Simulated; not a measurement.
Worked calculation: photoconductance decay in a wafer: bulk and surface recombination modes, and iron detection by pair splitting. Computed by a small Python program that keeps every step. Command: `OMP_NUM_THREADS=1 python calculate.py 3112070 3112071 out.jsonl pcd walk`. One thread of a shared host (Intel(R) Xeon(R) Processor @ 2.30GHz), about 0.01 s of CPU time with the checks. Intermediate numbers are printed to about 7 digits and carried at full precision; extremes and crossings named in words are read from the listed rows.

Both faces of the wafer have the same S; injection is low and all coefficients are constant. x runs from -W/2 to W/2.

Inputs (values chosen for the exercise, modelled on p-type silicon):

| quantity | value | unit |
|---|---|---|
| thickness W | 725 | micrometre |
| diffusivity D | 27.1 | cm^2/s |
| bulk lifetime tau_b without iron | 2000 | microsecond |
| surface recombination velocity S | 21 | cm/s |
| absorption coefficient alpha | 24 | 1/cm |
| iron density [Fe] | 2.3e+11 | 1/cm^3 |
| electron cross section of Fe_i | 1e-14 | cm^2 |
| effective electron cross section of FeB | 5e-16 | cm^2 |
| thermal velocity v_th | 1.1e+07 | cm/s |
| boron density N_A | 2.3e+15 | 1/cm^3 |
| storage temperature T | 310 | K |

Constants: k_B = 8.617333262e-05 eV/K.

## Newton steps for the first mode

h = S W/(2 D). Solve f(b) = b sin b - h cos b = 0 from b = (pi/2) sqrt(h/(h + pi^2/4)), with f'(b) = (1 + h) sin b + b cos b; four steps.

h = 0.02809041

Steps:

| step | b | residual f(b) |
|---|---|---|
| 0 | 0.1666560 | -5.539560e-05 |
| 1 | 0.1668214 | 2.698268e-08 |
| 2 | 0.1668213 | 0 |
| 3 | 0.1668213 | 0 |
| 4 | 0.1668213 | 0 |

## Decay rates of the even modes

Even modes cos(a x) obey b tan b = S W/(2 D) with b = a W/2, odd modes sin(a x) obey -b cot b = S W/(2 D); each decays at the rate 1/tau_b + D a^2.

The first four even modes: b, surface rate and decay time:

| n | b_n | surface rate D a^2 (1/s) | decay time (microsecond) |
|---|---|---|---|
| 0 | 0.166821 | 5.739264e+02 | 9.311625e+02 |
| 1 | 3.150509 | 2.046985e+05 | 4.873331e+00 |
| 2 | 6.287653 | 8.153243e+05 | 1.225754e+00 |
| 3 | 9.427757 | 1.833032e+06 | 5.453954e-01 |

## Effective lifetime

tau_eff is the decay time of the first mode. The surface time is 1/(D a^2) of that mode; shortcuts for it are W/(2 S), W^2/(pi^2 D) and their sum, whose error is sum/surface time - 1.

tau_eff = 931.1625 microsecond

surface time = 1742.384 microsecond

W/(2 S) = 1726.190 microsecond

W^2/(pi^2 D) = 19.65201 microsecond

error of the sum = 0.1985104 %

tau_eff/tau_b = 0.4655813

The surfaces are slow against diffusion, so W/(2 S) is the larger part. tau_eff is only 0.47 of tau_b, so it understates the bulk lifetime.

## Weights of the modes

Light from one face makes n(x, 0) proportional to exp(-alpha (x + W/2)). Only even modes carry the thickness average: weight c_n = [sin b/b] int n cos(a x) dx / (int cos^2(a x) dx x mean n), with int exp(-alpha (x + W/2)) cos(a x) dx = [alpha cos b (1 - E) + a sin b (1 + E)]/(alpha^2 + a^2), E = exp(-alpha W), and int cos^2 = W/2 + sin(2 b)/(2 a).

weights c_0 to c_5: 0.9995448  0.0004183  0.0000279  0.0000056  0.0000018  0.0000007

## The decay curve

Mean density = sum_n c_n exp(-t/tau_n) over 60 modes; the local decay time is -1/(d ln n/dt).

Decay:

| t / (W^2/(pi^2 D)) | t (microsecond) | mean density/start | local decay time (microsecond) |
|---|---|---|---|
| 0.02 | 0.39304 | 0.9995325 | 849.9695 |
| 0.05 | 0.98260 | 0.9988460 | 865.0811 |
| 0.10 | 1.96520 | 0.9977228 | 880.2983 |
| 0.20 | 3.93040 | 0.9955225 | 898.3547 |
| 0.50 | 9.82601 | 0.9891084 | 921.2957 |
| 1.00 | 19.65201 | 0.9786781 | 929.8233 |
| 2.00 | 39.30402 | 0.9582326 | 931.1382 |

The local decay time goes from 850 to 931 microsecond against tau_eff = 931.

## Iron from pair splitting

Low-injection rates add: 1/tau = 1/tau_eff + v_th sigma [Fe], with sigma of FeB before and of Fe_i after the pairs are split; [Fe] = C (1/tau_after - 1/tau_before), C = 1/(v_th (sigma_i - sigma_FeB)); a 1 % change needs about [Fe] = 0.01 C/tau_eff. The value for FeB is an effective one that includes re-emission from its level.

lifetime with pairs = 427.5466 microsecond

lifetime after splitting = 37.91624 microsecond

factor C = 9.569378e+12 microsecond/cm^3

drop of the lifetime = 91.13167 %

[Fe] for a 1 % change at this tau_eff = 1.027681e+08 1/cm^3

The other recombination paths cancel in the difference of rates, but they set how large the change is: 91 % is easy to see.

## Pairs form again

Association time tau_a = 5.7e5 (T/N_A) exp(0.66 eV/(k_B T)) s with T in K and N_A in 1/cm^3 (an empirical form); the unpaired share is exp(-t/tau_a).

tau_a = 68.73973 min

time until 5 % have paired = 211.5532 s

time until 99 % have paired = 5.275969 h

Checks made by the program: Newton steps against bracketing (relative difference below 1e-10); sum of 400 weights (relative difference below 1e-10).
